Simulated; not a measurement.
Scattering rates of a carrier in a spherical band by Fermi's golden rule: one step, computed by a small program. Command: `OMP_NUM_THREADS=1 python calculate.py 3028447 3028448 out.jsonl scatter walk`. One thread of a shared host (Intel(R) Xeon(R) Processor @ 2.30GHz), about 0.01 s of CPU time with the checks.

For isotropic or elastic processes the rate listed is the momentum relaxation rate; for polar optical scattering the out-scattering rate W and the momentum rate W (1 - (k'/k) <cos>) differ. Transfer to upper valleys is left out, so total rates above their minima (about 0.3 eV in GaAs) are too low.

Question. The band at energy E. Parabolic band: E = hbar^2 k^2/(2 m), speed v = hbar k/m, states per spin, volume and energy g(E) = m k/(2 pi^2 hbar^2). Masses are multiplied by m_0 and all formulas are in SI units.

Inputs (values chosen for the exercise, for a model polar semiconductor): effective mass m = 0.044 m_0; carrier energy E = 11 meV.

Crystal: polar. Band: parabolic. Impurity formula: Brooks-Herring. Further scattering: none.

Constants: m_0 = 9.1093837015e-31 kg; e = 1.602176634e-19 C; hbar = 1.054571817e-34 J s.

Give: wave number k; speed v; g(E).

Answer.

wave number k = 0.11271 1/nm

speed v = 2.9655e+05 m/s

g(E) = 3.2971e+18 1/(eV cm^3)
